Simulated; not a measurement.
Sublimation growth of silicon carbide: vapour species, transport through an inert gas, growth rate and heat balance. Changing the source less seed temperature. Computed by a small Python program. Command: `OMP_NUM_THREADS=1 python calculate.py 3121410 3121411 out.jsonl pvt sweep`. One thread of a shared host (Intel(R) Xeon(R) Processor @ 2.30GHz), about 0.01 s of CPU time with the checks.

One-dimensional transport from source to seed; both surfaces are in equilibrium with SiC and carbon. Silicon is in excess in the vapour, so the carbon flux sets the growth. Molar volume of SiC 12.47 cm^3/mol; masses 28.09, 68.18 and 52.11 g/mol for Si, Si2C and SiC2.

Inputs (values chosen for the exercise, of the order of those over SiC in contact with graphite):
```
quantity                             value      unit
A(Si)                                12.79         -
B(Si)                                27500         K
A(Si2C)                              14.93         -
B(Si2C)                              34190         K
A(SiC2)                              15.09         -
B(SiC2)                              34120         K
seed temperature T                    2440         K
gap L                                  2.9        cm
inert gas pressure p                 18000        Pa
diffusivity at 273 K and 1e5 Pa       0.12    cm^2/s
temperature exponent of D             1.67         -
sticking coefficient alpha               1         -
thermal conductivity of the crystal   0.16  W/(cm K)
heat released per mole of SiC          573    kJ/mol
boule length                           2.8        cm
```

Constants: k_B = 1.380649e-23 J/K; u = 1.6605390666e-27 kg; N_A = 6.02214076e+23 1/mol.

Method:
- log10(p_i/Pa) = A_i - B_i/T.
- Si/C = (p_Si + 2 p_Si2C + p_SiC2)/(p_Si2C + 2 p_SiC2); the carbon carried is p_Si2C + 2 p_SiC2.
- D = D0 (T_m/273)^n (1e5/p) at the mean temperature T_m. Flux of species i: J_i = (p_source - p_seed)/(R_d + R_i), R_d = k_B T_m L/D, R_i = 2 sqrt(2 pi m_i k_B T_m)/alpha for the two surfaces. Growth rate = (J_Si2C + 2 J_SiC2) V_m/N_A.
- Excess silicon = (J_Si + 2 J_Si2C + J_SiC2)/(J_Si2C + 2 J_SiC2) - 1.
- The heat of growth q = rate x heat/V_m must flow back through the boule and raises its face by q h/k. With the back of the boule held at T, the face sits at T + x where x = q(T + x, dT - x) h/k; other heat flows are left out.

One run for each value; columns: (1) source less seed temperature (K); (2) growth rate (mm/h); (3) rate with self-heating (mm/h); (4) ratio of carbon carried, source over seed:
```
(1)       (2)     (3)    (4)
5.0    0.0005  0.0005   1.07
8.7    0.0008  0.0008   1.12
15.0   0.0015  0.0015   1.22
27.0   0.0028  0.0028   1.42
47.0   0.0056  0.0056   1.84
82.0   0.0125  0.0124   2.85
140.0  0.0322  0.0322   5.74
250.0  0.1307  0.1305  19.96
```

What does the table show, and why?

Over the rows, growth rate (mm/h) rises from 4.54e-4 to 0.131 (exponent d ln y / d ln x 1.0 between the first rows and 2.4 between the last); rate with self-heating (mm/h) rises from 4.53e-4 to 0.131 (exponent d ln y / d ln x 1.0 between the first rows and 2.4 between the last); ratio of carbon carried, source over seed rises from 1.07 to 20.0 (exponent d ln y / d ln x 0.088 between the first rows and 2.1 between the last). At the low end the exponent of growth rate is 1.04, close to 1: a small driving force.
